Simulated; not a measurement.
From one set of inputs to another, one input at a time: liquidus of a compound AB in a simple-solution melt, liquid-phase epitaxy and vapour pressures. Computed by a small Python program. Command: `OMP_NUM_THREADS=1 python calculate.py 3020877 3020878 out.jsonl liq35 ladder`. One thread of a shared host (Intel(R) Xeon(R) Processor @ 2.30GHz), about 0.03 s of CPU time with the checks.

x is the atom fraction of B in the melt. The melt is a simple solution: R T ln gamma_B = W (1 - x)^2, R T ln gamma_A = W x^2, W = a + b T. The solid AB is stoichiometric.

The inputs printed are set A. Set A is modelled on InAs for the melt; the values taken over come from a set modelled on InP for the melt. Inputs not listed in the table keep their values of set A, so the rows need not describe a real material.

Inputs (values chosen for the exercise, modelled on InAs for the melt):
```
quantity                                   value       unit
melting point T_F                           1215          K
entropy of fusion S_F                       61.4  J/(mol K)
interaction a                               17.1     kJ/mol
interaction slope b                        -43.1  J/(mol K)
saturation temperature T                     939          K
step dT                                      9.4          K
cooling rate c                               0.2      K/min
growth time t                                5.5        min
diffusivity in the melt D                5.8e-05     cm^2/s
molar volume of the melt V_L                17.6   cm^3/mol
lattice constant a0                        6.058   angstrom
melt depth w                                 3.4         mm
heat of evaporation of A                     257     kJ/mol
entropy of evaporation of A                  105  J/(mol K)
heat of evaporation of B as (1/2) B2         102     kJ/mol
entropy of evaporation of B as (1/2) B2       68  J/(mol K)
```

Growth programme: ramp cooling.

Constants: R = 8.314462618 J/(mol K); N_A = 6.02214076e+23 1/mol; k_B = 8.617333262e-05 eV/K.

Method:
- Liquidus (Vieland): f(x) = R T ln[4 x (1 - x)] + 2 W (1/2 - x)^2 + S_F (T_F - T) = 0.
- Newton steps with f' = (1 - 2x)[R T/(x (1 - x)) - 2 W], from the dilute estimate x = (1/4) exp[-(S_F (T_F - T) + W/2)/(R T)]; stop below 1e-13; f under 1e-6 shown as 0.
- dx/dT = -(df/dT)/f', df/dT = R ln[4 x (1 - x)] + 2 b (1/2 - x)^2 - S_F, f' = (1 - 2x)[R T/(x (1 - x)) - 2 W]. Concentrations: C_L = x N_A/V_L in the melt, C_S = 4/a0^3 in the solid; m = dT/dC_L.
- Semi-infinite melt (Hsieh): step d = 2 dT sqrt(D t/pi)/(C_S m); ramp d = (4/3) c sqrt(D/pi) t^(3/2)/(C_S m); supercooling is their sum. A melt of depth w can give at most w (undercooling)/(C_S m).
- Over the A-rich liquidus: p_A = gamma_A (1 - x) exp(S_A/R - H_A/(R T)), p_B2 = [gamma_B x exp(S_B/R - H_B/(R T))]^2, in bar. Free evaporation is congruent while the A flux over this liquidus is at least the B flux; with A and B2 taken as equal in mass for the estimate, T_c solves p_A = 2 p_B2.

Each row keeps all changes above it:
```
input moved                         from     to  solubility x  thickness d (micrometre)  log10 p_B2
set A                                  -      -        0.0868                     1.554      -8.535
interaction a (kJ/mol)              17.1   18.3        0.0834                     1.538      -8.474
entropy of fusion S_F (J/(mol K))   61.4   58.4        0.0904                     1.567      -8.372
interaction slope b (J/(mol K))    -43.1  -17.7        0.0297                     0.729      -7.122
cooling rate c (K/min)               0.2   0.47        0.0297                     1.713      -7.122
saturation temperature T (K)         939   1064        0.1050                     4.904      -4.910
melting point T_F (K)               1215   1335        0.0448                     2.177      -5.655
growth time t (min)                  5.5    8.3        0.0448                     4.036      -5.655
```

Where does the difference come from?

Solubility x goes from 0.0868 to 0.0448, a factor 0.517 in all. The largest single move comes from saturation temperature T (a factor 3.53), but it runs against the net change; the largest move in the direction of the net change is interaction slope b (a factor 0.329). Thickness d goes from 1.55 to 4.04, a factor 2.60 in all. The largest single move comes from saturation temperature T (a factor 2.86), and melting point T_F works against it (a factor 0.444). log10 p_B2 goes from -8.54 to -5.66, +2.88 in all. The largest single move comes from saturation temperature T (+2.21), and melting point T_F works against it (-0.745). The single moves hold for this order of the switches; the total does not depend on the order.

Caution (rows growth time t): the diffusion length nears the melt depth, so the semi-infinite formula overstates the thickness.

Extremes, crossings and ranges named in words are read from the listed rows.
